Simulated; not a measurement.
Heavy doping: band filling, gap narrowing, band tails and the effective intrinsic density: one step, computed by a small program.

An n-type crystal above its Mott density, with all dopants ionised: n = N_D - N_A, ionised centres N_I = N_D + N_A. Valleys are taken as spherical with mass m_e.

Problem. Scales. n = N_D (1 - ratio); Ry* = Ry m_e/eps^2, a* = a_0 eps/m_e; r_s = (3/(4 pi n))^(1/3)/a*; k_F = (3 pi^2 n/M_c)^(1/3); Mott density (0.26/a*)^3.

Inputs (values chosen for the exercise, modelled on GaAs):
```
quantity                      value   unit
electron mass m_e            0.0688    m_0
valleys M_c                       1      -
dielectric constant eps        12.6      -
donor density N_D           5.4e+18  cm^-3
compensation ratio N_A/N_D      0.1      -
```

Conduction band: parabolic.

Constants: a_0 = 0.529177210903 angstrom; Ry = 13.605693123 eV.

Give: n; Ry*; a*; r_s; k_F; Mott density.

Solution.

n = 4.86e+18 cm^-3

Ry* = 5.896 meV

a* = 96.91 angstrom

r_s = 0.3779

k_F = 0.05240 1/angstrom

Mott density = 1.931e+16 cm^-3

Cost: the run behind this took 0.02 s of wall time on one thread of Intel Xeon at 2.3 GHz. The host was shared with other jobs.
